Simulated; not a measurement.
Sublimation growth of silicon carbide: vapour species, transport through an inert gas, growth rate and heat balance: one step, computed by a small program.

One-dimensional transport from source to seed; both surfaces are in equilibrium with SiC and carbon. Silicon is in excess in the vapour, so the carbon flux sets the growth. Molar volume of SiC 12.47 cm^3/mol; masses 28.09, 68.18 and 52.11 g/mol for Si, Si2C and SiC2.

Task: Transport and growth rate. log10(p_i/Pa) = A_i - B_i/T. D = D0 (T_m/273)^n (1e5/p) at the mean temperature T_m. Flux of species i: J_i = (p_source - p_seed)/(R_d + R_i), R_d = k_B T_m L/D, R_i = 2 sqrt(2 pi m_i k_B T_m)/alpha for the two surfaces. Growth rate = (J_Si2C + 2 J_SiC2) V_m/N_A. Excess silicon = (J_Si + 2 J_Si2C + J_SiC2)/(J_Si2C + 2 J_SiC2) - 1.

Inputs (values chosen for the exercise, of the order of those over SiC in contact with graphite):

| quantity | value | unit |
|---|---|---|
| A(Si) | 12.8 | - |
| B(Si) | 27460 | K |
| A(Si2C) | 14.89 | - |
| B(Si2C) | 34230 | K |
| A(SiC2) | 15.07 | - |
| B(SiC2) | 34120 | K |
| seed temperature T | 2310 | K |
| source less seed temperature | 44 | K |
| gap L | 5.9 | cm |
| inert gas pressure p | 130 | Pa |
| diffusivity at 273 K and 1e5 Pa | 0.097 | cm^2/s |
| temperature exponent of D | 1.7 | - |
| sticking coefficient alpha | 0.3 | - |
| boule length | 0.57 | cm |

Constants: k_B = 1.380649e-23 J/K; u = 1.6605390666e-27 kg; N_A = 6.02214076e+23 1/mol.

Give: D; R_d/R_i for SiC2; fluxes; growth rate; excess silicon per SiC grown; time for the boule at this rate.

Result:

D = 2861 cm^2/s

R_d/R_i for SiC2 = 7.528

fluxes (1/(cm^2 s)): Si 7.494e+16, Si2C 1.376e+16, SiC2 2.353e+16

growth rate = 0.04535 mm/h

excess silicon per SiC grown = 1.071

time for the boule at this rate = 125.7 h

Diffusion through the gas limits the rate. These fluxes carry 1.1 silicon atoms per SiC beyond what growth needs; they must escape or react with the walls, and the source is left rich in carbon.
